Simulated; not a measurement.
# Inputs raised by 2 %, one at a time

Model: liquidus of a compound AB in a simple-solution melt, liquid-phase epitaxy and vapour pressures. Computed by a small Python program. Command: `OMP_NUM_THREADS=1 python calculate.py 3002538 3002539 out.jsonl liq35 sens`. One thread of a shared host (Intel(R) Xeon(R) Processor @ 2.30GHz), about 0.03 s of CPU time with the checks.

x is the atom fraction of B in the melt. The melt is a simple solution: R T ln gamma_B = W (1 - x)^2, R T ln gamma_A = W x^2, W = a + b T. The solid AB is stoichiometric.

Inputs (values chosen for the exercise, modelled on GaP for the melt): melting point T_F = 1740 K; entropy of fusion S_F = 71 J/(mol K); interaction a = 12.3 kJ/mol; interaction slope b = -20.4 J/(mol K); saturation temperature T = 1272 K; step dT = 8.6 K; cooling rate c = 0.21 K/min; growth time t = 0.39 min; diffusivity in the melt D = 4.7e-05 cm^2/s; molar volume of the melt V_L = 12.7 cm^3/mol; lattice constant a0 = 5.451 angstrom; melt depth w = 7.4 mm; heat of evaporation of A = 250 kJ/mol; entropy of evaporation of A = 103 J/(mol K); heat of evaporation of B as (1/2) B2 = 83.2 kJ/mol; entropy of evaporation of B as (1/2) B2 = 63.7 J/(mol K).

Growth programme: step cooling.

Constants: R = 8.314462618 J/(mol K); N_A = 6.02214076e+23 1/mol; k_B = 8.617333262e-05 eV/K.

Method:
- Liquidus (Vieland): f(x) = R T ln[4 x (1 - x)] + 2 W (1/2 - x)^2 + S_F (T_F - T) = 0.
- Newton steps with f' = (1 - 2x)[R T/(x (1 - x)) - 2 W], from the dilute estimate x = (1/4) exp[-(S_F (T_F - T) + W/2)/(R T)]; stop below 1e-13; f under 1e-6 shown as 0.
- dx/dT = -(df/dT)/f', df/dT = R ln[4 x (1 - x)] + 2 b (1/2 - x)^2 - S_F, f' = (1 - 2x)[R T/(x (1 - x)) - 2 W]. Concentrations: C_L = x N_A/V_L in the melt, C_S = 4/a0^3 in the solid; m = dT/dC_L.
- Semi-infinite melt (Hsieh): step d = 2 dT sqrt(D t/pi)/(C_S m); ramp d = (4/3) c sqrt(D/pi) t^(3/2)/(C_S m); supercooling is their sum. A melt of depth w can give at most w (undercooling)/(C_S m).
- Over the A-rich liquidus: p_A = gamma_A (1 - x) exp(S_A/R - H_A/(R T)), p_B2 = [gamma_B x exp(S_B/R - H_B/(R T))]^2, in bar. Free evaporation is congruent while the A flux over this liquidus is at least the B flux; with A and B2 taken as equal in mass for the estimate, T_c solves p_A = 2 p_B2.

Runs; columns: (1) input moved; (2) from; (3) to; (4) solubility x; (5) thickness d (micrometre); (6) apparent heat of solution k_B T^2 d ln x/dT (eV); (7) congruent temperature T_c (K):
```
(1)                                          (2)        (3)       (4)     (5)     (6)     (7)
base run                                       -          -  0.019976  1.1520  1.3013  1172.9
interaction a (kJ/mol)                      12.3     12.546  0.019769  1.1424  1.3039  1171.1
interaction slope b (J/(mol K))            -20.4    -20.808  0.020419  1.1746  1.2980  1176.5
saturation temperature T (K)                1272    1297.44  0.025188  1.3842  1.2902  1172.9
cooling rate c (K/min)                      0.21     0.2142  0.019976  1.1520  1.3013  1172.9
growth time t (min)                         0.39     0.3978  0.019976  1.1635  1.3013  1172.9
diffusivity in the melt D (cm^2/s)       4.7e-05  4.794e-05  0.019976  1.1635  1.3013  1172.9
molar volume of the melt V_L (cm^3/mol)     12.7     12.954  0.019976  1.1294  1.3013  1172.9
```

Exponents ln(y'/y) / ln(x'/x):
```
input                         solubility x  thickness d  apparent heat of solution k_B T^2 d ln x/dT  congruent temperature T_c
interaction a                       -0.527       -0.423                                        0.103                     -0.080
interaction slope b                  1.107        0.980                                       -0.127                      0.155
saturation temperature T            11.706        9.273                                       -0.433                      0.000
cooling rate c                       0.000        0.000                                        0.000                      0.000
growth time t                        0.000        0.500                                        0.000                      0.000
diffusivity in the melt D            0.000        0.500                                        0.000                      0.000
molar volume of the melt V_L         0.000       -1.000                                        0.000                      0.000
```

Which inputs matter most for each result?

Among the inputs moved here: solubility x answers most in size to saturation temperature T (exponent +11.706), next to interaction slope b (+1.107); its exponent is below 0.0005 for cooling rate c, growth time t, diffusivity in the melt D, molar volume of the melt V_L. thickness d answers most in size to saturation temperature T (exponent +9.273), next to molar volume of the melt V_L (-1.000); its exponent is below 0.0005 for cooling rate c. Its exponent +0.500 in growth time t: step cooling. Its exponent +0.500 in diffusivity in the melt D: diffusion-limited supply. Apparent heat of solution k_B T^2 d ln x/dT answers most in size to saturation temperature T (exponent -0.433), next to interaction slope b (-0.127); its exponent is below 0.0005 for cooling rate c, growth time t, diffusivity in the melt D, molar volume of the melt V_L. congruent temperature T_c answers most in size to interaction slope b (exponent +0.155), next to interaction a (-0.080); its exponent is below 0.0005 for saturation temperature T, cooling rate c, growth time t, diffusivity in the melt D, molar volume of the melt V_L.
